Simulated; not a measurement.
Scattering rates of a carrier in a spherical band by Fermi's golden rule: one step, computed by a small program. Command: `OMP_NUM_THREADS=1 python calculate.py 3020708 3020709 out.jsonl scatter walk`. One thread of a shared host (Intel(R) Xeon(R) Processor @ 2.30GHz), about 0.01 s of CPU time with the checks.

For isotropic or elastic processes the rate listed is the momentum relaxation rate; for polar optical scattering the out-scattering rate W and the momentum rate W (1 - (k'/k) <cos>) differ. Transfer to upper valleys is left out, so total rates above their minima (about 0.3 eV in GaAs) are too low.

Task: Polar optical phonons. Parabolic band: E = hbar^2 k^2/(2 m), speed v = hbar k/m, states per spin, volume and energy g(E) = m k/(2 pi^2 hbar^2). Masses are multiplied by m_0 and all formulas are in SI units. Phonon occupation N_q = 1/(exp(hbar w/(k_B T)) - 1). Polar optical, unscreened: W = e^2 w (1/eps_inf - 1/eps_s) m (1 + 2 alpha E') ln|(k + k')/(k - k')| / (4 pi eps_0 hbar^2 k), times N_q for absorption (E' = E + hbar w) and N_q + 1 for emission (E' = E - hbar w > 0), with alpha = 0 for a parabolic band; mean cosine of the angle <cos> = (k^2 + k'^2)/(2 k k') - 1/ln|(k + k')/(k - k')|. Momentum rate of a polar process: W (1 - (k'/k) <cos>).

Inputs (values chosen for the exercise, for a model polar semiconductor):
```
quantity,value,unit
effective mass m,0.44,m_0
static permittivity eps_s,16.1,-
high-frequency permittivity eps_inf,11.9,-
optical phonon energy hbar w,68.7,meV
temperature T,300,K
carrier energy E,87,meV
```

Crystal: polar. Band: parabolic. Impurity formula: Brooks-Herring. Further scattering: alloy.

Constants: k_B = 8.617333262e-05 eV/K; m_0 = 9.1093837015e-31 kg; e = 1.602176634e-19 C; hbar = 1.054571817e-34 J s; hbar = 6.582119569e-16 eV s; eps_0 = 8.8541878128e-12 F/m.

Give: Polar optical processes at E.

Result:

Polar optical processes at E:
```
process,W (1/s),<cos>,momentum rate (1/s)
optical absorption,2.769e+12,0.5257,8.216e+11
optical emission,2.023e+13,0.3106,1.735e+13
```

The 1/q^2 coupling favours forward scattering: for absorption <cos> = 0.53 and the momentum rate is 0.30 times W.
